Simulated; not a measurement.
# From drop of the lifetime back to iron density [Fe]

Model: photoconductance decay in a wafer: bulk and surface recombination modes, and iron detection by pair splitting. Computed by a small Python program. Command: `OMP_NUM_THREADS=1 python calculate.py 3111734 3111735 out.jsonl pcd inv`. One thread of a shared host (Intel(R) Xeon(R) Processor @ 2.30GHz), about 0.05 s of CPU time with the checks.

Both faces of the wafer have the same S; injection is low and all coefficients are constant. x runs from -W/2 to W/2.

Inputs (values chosen for the exercise, modelled on p-type silicon):
```
quantity                                   value         unit
thickness W                                  525   micrometre
diffusivity D                               28.3       cm^2/s
bulk lifetime tau_b without iron             450  microsecond
surface recombination velocity S             2.1         cm/s
electron cross section of Fe_i           3.2e-15         cm^2
effective electron cross section of FeB    9e-16         cm^2
thermal velocity v_th                    1.1e+07         cm/s
```

Method:
- Even modes cos(a x) obey b tan b = S W/(2 D) with b = a W/2, odd modes sin(a x) obey -b cot b = S W/(2 D); each decays at the rate 1/tau_b + D a^2.
- tau_eff is the decay time of the first mode. The surface time is 1/(D a^2) of that mode; shortcuts for it are W/(2 S), W^2/(pi^2 D) and their sum, whose error is sum/surface time - 1.
- Low-injection rates add: 1/tau = 1/tau_eff + v_th sigma [Fe], with sigma of FeB before and of Fe_i after the pairs are split; [Fe] = C (1/tau_after - 1/tau_before), C = 1/(v_th (sigma_i - sigma_FeB)); a 1 % change needs about [Fe] = 0.01 C/tau_eff. The value for FeB is an effective one that includes re-emission from its level.

Problem. A run gave the result below. Find the iron density [Fe], known to lie between 2.1e+10 and 3.4e+10 1/cm^3.

drop of the lifetime = 19.49395 %

Solution.

Each step takes the trial c = (a f_b - b f_a)/(f_b - f_a), f being the result less the target and a, b, c the logarithms of the listed values; c replaces end b, the old b replaces a if the sign of f changed, and otherwise f_a is halved.

Scan of the range:
```
iron density [Fe] (1/cm^3)  drop of the lifetime (%)
2.10e+10                                     17.4691
2.28e+10                                     18.5794
2.47e+10                                     19.7032
2.67e+10                                     20.8361
2.90e+10                                     22.0796
3.14e+10                                     23.3142
3.40e+10                                     24.5844
```

False position (Illinois rule, in the logarithm of the input) inside the bracket:
```
step        end a        end b        trial  drop of the lifetime (%)
1     2.28000e+10  2.47000e+10  2.43346e+10                   19.4908
2     2.47000e+10  2.43346e+10  2.43400e+10                   19.4939
3     2.47000e+10  2.43400e+10  2.43400e+10                   19.4940
4     2.43400e+10  2.43400e+10  2.43400e+10                   19.4940
```

Drop of the lifetime rises at every point of a 13-point scan of the range (every second point is shown), so one value fits; it is bracketed by 2.28e10 and 2.47e10. Answer: iron density [Fe] = 2.434e10 1/cm^3.
